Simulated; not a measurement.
Gas equilibrium in the Si-H-Cl system over solid silicon: deposition, etching and selectivity: one step, computed by a small program.

Ideal gas over pure silicon; species H2, HCl, SiCl4, SiHCl3, SiH2Cl2, SiCl2; Cl2 and SiH4 are negligible. Pressures in bar.

Question. Deposition or etching. (Si/Cl) in equilibrium = sum of silicon species/(sum c p). Yield = 1 - (Si/Cl)eq/(Si/Cl)feed: positive for deposition, negative for etching. The feed is at the boundary when y_s/(Cl per H2) equals the equilibrium ratio.

Inputs (values chosen for the exercise, modelled on the Si-H-Cl system): temperature T = 1210 K.

Silicon source: SiH2Cl2.

partial pressures (bar): H2 0.2922867, HCl 0.006259988, SiCl4 3.665624e-04, SiHCl3 5.620850e-04, SiH2Cl2 1.370794e-04, SiCl2 3.875460e-04

Si/Cl in the feed = 0.5

Give: Si/Cl in equilibrium; equilibrium yield; share of chlorine as HCl.

Answer.

Si/Cl in equilibrium = 0.13891

equilibrium yield = 0.72217

share of chlorine as HCl = 0.59837

Up to 72 % of the silicon fed can deposit.

Run time: the run behind this took 0.15 s of wall time on one thread of Intel Xeon at 2.3 GHz. The host was shared with other jobs, which can slow a run.
